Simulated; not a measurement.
Changing the bulk lifetime tau_b without iron: photoconductance decay in a wafer: bulk and surface recombination modes, and iron detection by pair splitting. Computed by a small Python program. Command: `OMP_NUM_THREADS=1 python calculate.py 3110976 3110977 out.jsonl pcd sweep`. One thread of a shared host (Intel(R) Xeon(R) Processor @ 2.30GHz), about 0.03 s of CPU time with the checks.

Both faces of the wafer have the same S; injection is low and all coefficients are constant. x runs from -W/2 to W/2.

Inputs (values chosen for the exercise, modelled on p-type silicon):

| quantity | value | unit |
|---|---|---|
| thickness W | 300 | micrometre |
| diffusivity D | 32.2 | cm^2/s |
| surface recombination velocity S | 5.2 | cm/s |
| iron density [Fe] | 1.4e+12 | 1/cm^3 |
| electron cross section of Fe_i | 6.4e-15 | cm^2 |
| effective electron cross section of FeB | 2.9e-16 | cm^2 |
| thermal velocity v_th | 1.1e+07 | cm/s |

Method:
- Even modes cos(a x) obey b tan b = S W/(2 D) with b = a W/2, odd modes sin(a x) obey -b cot b = S W/(2 D); each decays at the rate 1/tau_b + D a^2.
- tau_eff is the decay time of the first mode. The surface time is 1/(D a^2) of that mode; shortcuts for it are W/(2 S), W^2/(pi^2 D) and their sum, whose error is sum/surface time - 1.
- Low-injection rates add: 1/tau = 1/tau_eff + v_th sigma [Fe], with sigma of FeB before and of Fe_i after the pairs are split; [Fe] = C (1/tau_after - 1/tau_before), C = 1/(v_th (sigma_i - sigma_FeB)); a 1 % change needs about [Fe] = 0.01 C/tau_eff. The value for FeB is an effective one that includes re-emission from its level.

One run for each value:

| bulk lifetime tau_b without iron (microsecond) | tau_eff (microsecond) | tau_eff/tau_b | drop of the lifetime (%) | [Fe] for a 1 % change at this tau_eff (1/cm^3) |
|---|---|---|---|---|
| 1 | 9.997e-01 | 0.9997 | 8.56 | 1.488e+11 |
| 3.2 | 3.196e+00 | 0.9989 | 22.87 | 4.655e+10 |
| 10 | 9.965e+00 | 0.9965 | 47.31 | 1.493e+10 |
| 32 | 3.165e+01 | 0.9890 | 72.29 | 4.701e+09 |
| 100 | 9.665e+01 | 0.9665 | 86.40 | 1.539e+09 |
| 320 | 2.881e+02 | 0.9002 | 92.22 | 5.165e+08 |
| 1000 | 7.427e+02 | 0.7427 | 94.18 | 2.003e+08 |
| 3200 | 1.518e+03 | 0.4743 | 94.83 | 9.803e+07 |
| 10000 | 2.240e+03 | 0.2240 | 95.04 | 6.642e+07 |

Over the rows, tau_eff (microsecond) rises from 1.000 to 2240 (exponent d ln y / d ln x 1.00 between the first rows and 0.34 between the last); tau_eff/tau_b falls from 1.000 to 0.224 (exponent d ln y / d ln x -6.5e-4 between the first rows and -0.66 between the last); drop of the lifetime (%) rises from 8.56 to 95.0 (exponent d ln y / d ln x 0.84 between the first rows and 0.0019 between the last). At the low end the exponent of tau_eff is 1.00, close to 1: the bulk sets the decay.
